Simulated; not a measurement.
Interface traps by the conductance method, a continuum of levels: one step of the calculation.

MOS capacitor on an n-type substrate; psi is the band bending, negative in depletion; only majority carriers are counted. The traps exchange electrons with the conduction band; their admittance lies in parallel with Cd, and that pair in series with Cox and Rs. w = 2 pi f.

Problem. What the bridge reads. Z = Rs + 1/(i w Cox) + 1/(Gp + i w Cp); the bridge reads 1/Z = Gm + i w Cm.

Parameters, values chosen for the exercise:
```
symbol,value,unit,meaning
Rs,0.038,ohm cm^2,series resistance times area
f,14000,Hz,signal frequency
```

Cox = 287.76110 nF/cm^2
Gp/w = 12.710961 nF/cm^2
Cp = 158.68352 nF/cm^2

Find: Cm; Gm/w.

Solution.

Cm = 102.4 nF/cm^2
Gm/w = 5.312 nF/cm^2

A small program, about 0.01 s, one thread, Intel Xeon 2.30GHz (shared host): `OMP_NUM_THREADS=1 python calculate.py 2030016 2030017 out.jsonl`

Run time: the run behind this took under 0.01 s on one thread of Intel Xeon at 2.3 GHz. The machine was shared, so the time is rough.
